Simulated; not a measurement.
Changing the seed temperature T: sublimation growth of silicon carbide: vapour species, transport through an inert gas, growth rate and heat balance. Computed by a small Python program. Command: `OMP_NUM_THREADS=1 python calculate.py 3121590 3121591 out.jsonl pvt sweep`. One thread of a shared host (Intel(R) Xeon(R) Processor @ 2.30GHz), about 0.01 s of CPU time with the checks.

One-dimensional transport from source to seed; both surfaces are in equilibrium with SiC and carbon. Silicon is in excess in the vapour, so the carbon flux sets the growth. Molar volume of SiC 12.47 cm^3/mol; masses 28.09, 68.18 and 52.11 g/mol for Si, Si2C and SiC2.

Inputs (values chosen for the exercise, of the order of those over SiC in contact with graphite):
```
quantity                         value    unit
A(Si)                            12.84       -
B(Si)                            27520       K
A(Si2C)                          14.87       -
B(Si2C)                          34190       K
A(SiC2)                           15.1       -
B(SiC2)                          34060       K
source less seed temperature        50       K
gap L                                2      cm
inert gas pressure p              2000      Pa
diffusivity at 273 K and 1e5 Pa   0.11  cm^2/s
temperature exponent of D         1.68       -
sticking coefficient alpha        0.62       -
boule length                       2.5      cm
```

Constants: k_B = 1.380649e-23 J/K; u = 1.6605390666e-27 kg; N_A = 6.02214076e+23 1/mol.

Method:
- log10(p_i/Pa) = A_i - B_i/T.
- Si/C = (p_Si + 2 p_Si2C + p_SiC2)/(p_Si2C + 2 p_SiC2); the carbon carried is p_Si2C + 2 p_SiC2.
- D = D0 (T_m/273)^n (1e5/p) at the mean temperature T_m. Flux of species i: J_i = (p_source - p_seed)/(R_d + R_i), R_d = k_B T_m L/D, R_i = 2 sqrt(2 pi m_i k_B T_m)/alpha for the two surfaces. Growth rate = (J_Si2C + 2 J_SiC2) V_m/N_A.
- Excess silicon = (J_Si + 2 J_Si2C + J_SiC2)/(J_Si2C + 2 J_SiC2) - 1.

One run for each value; columns: (1) seed temperature T (K); (2) growth rate (mm/h); (3) Si/C in the vapour at the seed; (4) excess silicon per SiC grown; (5) total at the source (Pa):
```
(1)         (2)    (3)    (4)        (5)
2150  1.296e-03  3.215  1.591  2.771e+00
2219  3.759e-03  2.743  1.250  7.005e+00
2356  2.587e-02  2.111  0.790  3.858e+01
2425  6.288e-02  1.895  0.631  8.575e+01
2494  1.455e-01  1.724  0.505  1.837e+02
2562  3.180e-01  1.589  0.405  3.766e+02
2631  6.744e-01  1.478  0.322  7.558e+02
2700  1.376e+00  1.388  0.255  1.472e+03
```

Give the missing row, seed temperature T (K) = 2288.

Computed row; columns: (1) seed temperature T (K); (2) growth rate (mm/h); (3) Si/C in the vapour at the seed; (4) excess silicon per SiC grown; (5) total at the source (Pa):
```
(1)         (2)    (3)    (4)        (5)
2288  1.022e-02  2.384  0.990  1.690e+01
```

Interpolating between the two neighbouring rows (linearly) misses most in growth rate (mm/h), by 46 %. Over the rows, growth rate (mm/h) rises from 0.00130 to 1.38 (exponent d ln y / d ln x 34 between the first rows and 28 between the last); Si/C in the vapour at the seed falls from 3.21 to 1.39 (exponent d ln y / d ln x -5.0 between the first rows and -2.4 between the last); excess silicon per SiC grown falls from 1.59 to 0.255 (exponent d ln y / d ln x -7.6 between the first rows and -9.1 between the last). A line of ln(rate) against 1/(k_B T) (k_B = 8.617333e-5 eV/K) gives an apparent activation energy of 6.34 eV, against ln(10) k_B B = 6.76 eV for SiC2. Si/C falls on heating because the carbon species have the larger B.

Caution (rows 2630, 2700): the vapour is not dilute in the inert gas, so convective (Stefan) flow, left out here, raises the flux.
